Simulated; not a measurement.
# From mean free path back to ionised impurity density N_I

Model: scattering rates of a carrier in a spherical band by Fermi's golden rule. Computed by a small Python program. Command: `OMP_NUM_THREADS=1 python calculate.py 3027507 3027508 out.jsonl scatter inv`. One thread of a shared host (Intel(R) Xeon(R) Processor @ 2.30GHz), about 0.01 s of CPU time with the checks.

For isotropic or elastic processes the rate listed is the momentum relaxation rate; for polar optical scattering the out-scattering rate W and the momentum rate W (1 - (k'/k) <cos>) differ. Transfer to upper valleys is left out, so total rates above their minima (about 0.3 eV in GaAs) are too low.

Inputs (values chosen for the exercise, modelled on ZnO): effective mass m = 0.261 m_0; static permittivity eps_s = 8.1; high-frequency permittivity eps_inf = 3.7; density rho = 5610 kg/m^3; sound velocity v_l = 6680 m/s; acoustic deformation potential D_A = 8.1 eV; optical phonon energy hbar w = 70.8 meV; piezoelectric coupling K = 0.18; temperature T = 200 K; carrier energy E = 28 meV; alloy fraction x = 0.32; alloy potential U = 0.66 eV; equivalent cubic lattice constant a = 4.6 angstrom.

Crystal: polar. Band: parabolic. Impurity formula: Brooks-Herring. Further scattering: alloy.

Constants: k_B = 1.380649e-23 J/K; e = 1.602176634e-19 C; hbar = 1.054571817e-34 J s; m_0 = 9.1093837015e-31 kg; k_B = 8.617333262e-05 eV/K; hbar = 6.582119569e-16 eV s; eps_0 = 8.8541878128e-12 F/m.

Method:
- Parabolic band: E = hbar^2 k^2/(2 m), speed v = hbar k/m, states per spin, volume and energy g(E) = m k/(2 pi^2 hbar^2). Masses are multiplied by m_0 and all formulas are in SI units.
- Phonon occupation N_q = 1/(exp(hbar w/(k_B T)) - 1).
- Acoustic deformation potential (elastic, equipartition, absorption and emission together): 1/tau = 2 pi k_B T D_A^2 g(E)/(hbar rho v_l^2).
- Polar optical, unscreened: W = e^2 w (1/eps_inf - 1/eps_s) m (1 + 2 alpha E') ln|(k + k')/(k - k')| / (4 pi eps_0 hbar^2 k), times N_q for absorption (E' = E + hbar w) and N_q + 1 for emission (E' = E - hbar w > 0), with alpha = 0 for a parabolic band; mean cosine of the angle <cos> = (k^2 + k'^2)/(2 k k') - 1/ln|(k + k')/(k - k')|.
- Momentum rate of a polar process: W (1 - (k'/k) <cos>).
- Piezoelectric (elastic, unscreened, momentum relaxation): 1/tau = e^2 K^2 k_B T m (1 + 2 alpha E)/(2 pi eps_s eps_0 hbar^3 k), with alpha = 0 for a parabolic band.
- Singly charged impurities, momentum relaxation: 1/tau = N_I e^4 m (1 + 2 alpha E) Phi/(8 pi (eps_s eps_0)^2 hbar^3 k^3), with alpha = 0 for a parabolic band.
- Brooks-Herring: Phi = ln(1 + b) - b/(1 + b), b = 4 k^2 L_s^2.
- Debye screening by free carriers of density N_I: L_s = sqrt(eps_s eps_0 k_B T/(e^2 N_I)).
- Alloy disorder: 1/tau = (2 pi/hbar) Omega x (1 - x) U^2 g(E), Omega = a^3/4 (other conventions for Omega rescale U).
- Rates add: 1/tau_m is the sum, and the mean free path is v tau_m.

Question. A run gave the result below. Find the ionised impurity density N_I, known to lie between 3e+15 and 8.1e+15 1/cm^3.

mean free path = 32.248 nm

Answer.

Each step takes the trial c = (a f_b - b f_a)/(f_b - f_a), f being the result less the target and a, b, c the logarithms of the listed values; c replaces end b, the old b replaces a if the sign of f changed, and otherwise f_a is halved.

Scan of the range:
```
ionised impurity density N_I (1/cm^3)  mean free path (nm)
3.00e+15                                           32.7926
3.54e+15                                           32.5914
4.18e+15                                           32.3632
4.93e+15                                           32.1079
5.82e+15                                           31.8195
6.86e+15                                           31.4997
8.10e+15                                           31.1393
```

False position (Illinois rule, in the logarithm of the input) inside the bracket:
```
step        end a        end b        trial  mean free path (nm)
1     4.18000e+15  4.93000e+15  4.50315e+15              32.2517
2     4.93000e+15  4.50315e+15  4.51366e+15              32.2481
3     4.93000e+15  4.51366e+15  4.51431e+15              32.2479
4     4.51366e+15  4.51431e+15  4.51400e+15              32.2480
```

Mean free path falls at every point of a 13-point scan of the range (every second point is shown), so one value fits; it is bracketed by 4.18e15 and 4.93e15. Answer: ionised impurity density N_I = 4.514e15 1/cm^3.
